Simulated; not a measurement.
Comparisons within one model: short-period [001] superlattice in sp3s* tight binding. A value that a table varies takes the place of the one given here.

Planes alternate anion, cation along [001], a/4 apart; at zero in-plane momentum s, pz, s* form one block. All levels of A are shifted so that its Ev (lower root of [[Epa, Vxx], [Vxx, Epc]]) is 0, and those of B so that its Ev is -dEv. A monolayer is an anion plane and the cation plane above it; an anion between unlike cations takes the mean of the two anion levels; each bond takes the couplings of its cation. Block from an anion to the cation above: U with Vss/2 (s,s), Vsapc/2 (s,z), -Vscpa/2 (z,s), Vxx/2 (z,z), Vxapc/2 (s*,z), -Vpaxc/2 (z,s*); to the cation below: the same with the s-z and s*-z signs reversed. The cell of n + m monolayers is closed with the phase exp(2 pi i q). No spin-orbit coupling. In this block 2 (n + m) levels are filled.

For the two lowest empty levels at q = 0: energy, share of the cation weight on A, and Gamma character, the share of the cation amplitudes with Fourier index |j|/(n + m) < 1/4 along the stack (near 1: Gamma-like, near 0: folded from X).

Values chosen for the exercise (A near a published set for InP, B for GaP; the strain from their mismatch of about 7 % is left out; shifted at random, so the results belong to these values and not to a real crystal): pA = (-8.509, 0.873, -1.481, 4.051, 8.275, 7.047, -5.359, 1.878, 4.229, 2.224, 5.572, 3.465, 4.483) eV (order Esa, Epa, Esc, Epc, Exa, Exc, Vss, Vxx, Vxy, Vsapc, Vscpa, Vxapc, Vpaxc); pB = (-8.09, 1.128, -2.203, 4.127, 8.496, 7.191, -7.486, 2.148, 5.143, 4.273, 6.329, 4.648, 5.081) eV (the same for B); dEv = 0.3 eV (valence offset: Ev(B) lies this far below Ev(A)); a = 5.863 angstrom (lattice constant, taken common; strain is left out); nw = 13 (monolayers of A); n2 = 8 (monolayers of A); m2 = 9 (monolayers of B).

## Equal layers of growing thickness

n = m.

Lowest empty levels:
```
n = m  layer (angstrom)  E1 (eV)  on A  Gamma  E2 (eV)  on A  Gamma
2                   5.9   1.8593  0.73   0.91   2.1878  0.39   0.00
3                   8.8   1.8197  0.78   0.99   2.1581  0.22   0.00
4                  11.7   1.7733  0.83   0.99   2.1306  0.13   0.00
6                  17.6   1.6848  0.91   0.99   2.0951  0.05   0.00
8                  23.5   1.6168  0.94   1.00   2.0421  0.90   0.98
10                 29.3   1.5689  0.96   1.00   1.9092  0.92   0.99
12                 35.2   1.5353  0.98   1.00   1.8150  0.94   0.99
14                 41.0   1.5111  0.98   1.00   1.7452  0.95   1.00
18                 52.8   1.4798  0.99   1.00   1.6503  0.97   1.00
```

What can be read from the table?

The lowest level is Gamma-like on all rows: the X levels of both layers lie too high to be reached. At n = 18 the lowest level lies 0.068 eV above the lowest bulk edge of the two crystals, with 99 % of its cation weight on A.

## Miniband width against barrier thickness

nw monolayers of A and m of B; lowest empty level at q = 0 and q = 1/2. The decay constant is ln(width(4)/width(6)) over two monolayers, each a/2 thick.

Lowest miniband:
```
m  E(q = 0) (eV)  E(q = 1/2) (eV)  width (meV)  Gamma character
1         1.4610           1.5672      106.265             1.00
2         1.4869           1.5516       64.635             1.00
3         1.5016           1.5409       39.313             1.00
4         1.5100           1.5339       23.942             1.00
5         1.5149           1.5295       14.589             1.00
6         1.5179           1.5268        8.888             1.00
8         1.5207           1.5240        3.300             1.00
```

decay constant = 0.1690 1/angstrom

What does this show, and why?

The width falls from 106.3 to 3.30 meV, as exp(-kappa d) with kappa = 0.169 1/angstrom, which stands for the decay constant of the barrier at this energy: each monolayer costs a factor 1.64. The level at q = 0 rises by 60 meV towards that of a single well.

## What each change does

A cell with n = n2 and m = m2. Each row changes one parameter from the base and keeps the others.

Results:
```
case          E1 (eV)  A share 1  Gamma 1  E2 (eV)  A share 2  Gamma 2
base           1.6183       0.95     1.00   2.0390       0.89     0.98
n2 = 10        1.5683       0.96     1.00   1.9106       0.92     0.99
m2 = 11        1.6198       0.95     1.00   2.0358       0.88     0.98
dEv = 0.4 eV   1.6100       0.94     1.00   1.9737       0.02     0.01
```

How do the results move?

The largest shifts from the base row, up to three for each result and ties (the steps differ in size, so this ranks the rows, not the parameters). E1 (eV): n2 -0.0500, dEv -0.0083, m2 +0.0015. A share 1: n2 +0.02, dEv -0.01; unchanged at the printed digits by m2. Gamma 1: unchanged at the printed digits by n2, m2 and dEv. E2 (eV): n2 -0.1284, dEv -0.0653, m2 -0.0031. A share 2: dEv -0.87, n2 +0.04, m2 -0.00. Gamma 2: dEv -0.98, n2 +0.01; unchanged at the printed digits by m2.

A small program: `OMP_NUM_THREADS=1 python calculate.py 1481036 1481037 out.jsonl`; about 0.4 s, one thread, shared Intel(R) Xeon(R) Processor @ 2.30GHz.
